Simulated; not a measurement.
p-channel MOS with a buried SiGe layer: buried and surface channels: two steps of the calculation.

Gate, insulator, undoped silicon cap (tc), undoped SiGe layer (tw), n-type body with full ionisation. One permittivity for all semiconductor layers. u is the upward band bending at the top of the SiGe layer, where the buried holes p2 sit as a sheet; the surface holes p1 sit at the insulator. Each sheet is one two-dimensional band: p = D Vt ln(1 + exp(eta)), D = m m0 q/(pi hbar^2). E0 = Eg - Vt ln(Nc/Nd) is the height of the Fermi level above the valence edge in the neutral body. Cox = eps0 eox/tox.

Values chosen for this exercise; band and dielectric values close to those of silicon:
```
symbol    value        unit                                                                 meaning
T           350           K                                                             temperature
Eg         1.11          eV                                                                band gap
eps_r      11.5                                                               relative permittivity
Nc      3.47e19       cm^-3                                  conduction-band density of states at T
eox         3.9              relative permittivity of the gate insulator (close to silicon dioxide)
tox         3.6          nm                                                     insulator thickness
Nd         2e17       cm^-3                             donor density of the body below the channel
Vfb         0.7           V                                                       flat-band voltage
x          0.47                                              germanium fraction of the buried layer
kv          0.8          eV                                       valence-band offset per unit of x
tc          2.6          nm                                                   silicon cap thickness
tw          3.7          nm                                             thickness of the SiGe layer
m1         0.53          m0                          density-of-states mass of holes at the surface
m2         0.33          m0                             density-of-states mass of holes in the SiGe
u1           51  cm^2/(V s)                                            hole mobility at the surface
u2          380  cm^2/(V s)                                               hole mobility in the SiGe
Eq         0.03          eV                       quantisation energy, taken equal in both channels
Vg        -0.48           V                                                            gate voltage
```

Constants: q = 1.602176634e-19 C, kB = 1.380649e-23 J/K, hbar = 1.054571817e-34 J s, m0 = 9.1093837015e-31 kg, Vt = kB T/q, eps0 = 8.8541878128e-14 F/cm where lengths are in cm. Results are converted to the units shown.

Question 1. New u. Depletion below the SiGe: u - Vt = q Nd W^2/(2 eps0 eps_r) + q Nd W tw/(eps0 eps_r); N_dep = Nd W; eta2 = (u + kv x - Eq - E0)/Vt; us = u + q (N_dep + p2) tc/(eps0 eps_r); eta1 = (us - Eq - E0)/Vt; Vg = Vfb - us - q (N_dep + p1 + p2)/Cox. Newton step u(new) = u - (Vg(u) - Vg)/s, s = dVg/du by central differences over 1e-6 V.

u at the start = 0.62 V

Find: W; N_dep; p2; us; p1; Vg(u); s; u after iteration 1.

Answer 1.

W = 57.638 nm
N_dep = 1.1528e12 cm^-2
p2 = 3.7508e12 cm^-2
us = 0.82061 V
p1 = 2.9101e10 cm^-2
Vg(u) = -0.94451 V
s = -18.958
u after iteration 1 = 0.59550 V

Question 2. Hole sheets and mean mobility. Share p2/(p1 + p2); mean mobility (u1 p1 + u2 p2)/(p1 + p2); field in the cap q (N_dep + p2)/(eps0 eps_r).

converged u = 0.58842188 V

Find: p2; p1; share in the SiGe; mean mobility; field in the cap; drop across the cap.

Answer 2.

p2 = 1.7248e12 cm^-2
p1 = 6.2679e8 cm^-2
share in the SiGe = 99.964 %
mean mobility = 379.88 cm^2/(V s)
field in the cap = 0.44756 MV/cm
drop across the cap = 0.11637 V

The drop across the cap is 0.309 of the offset kv x = 0.376 eV, so the surface is the shallower well for holes.

Range of the model: Fixed quantisation energies and sheet charges are rough: real levels rise with the field, and thin caps let the two channels merge.

A small program, about 0.02 s, one thread, Intel Xeon 2.30GHz (shared host): `OMP_NUM_THREADS=1 python calculate.py 2042084 2042085 out.jsonl`
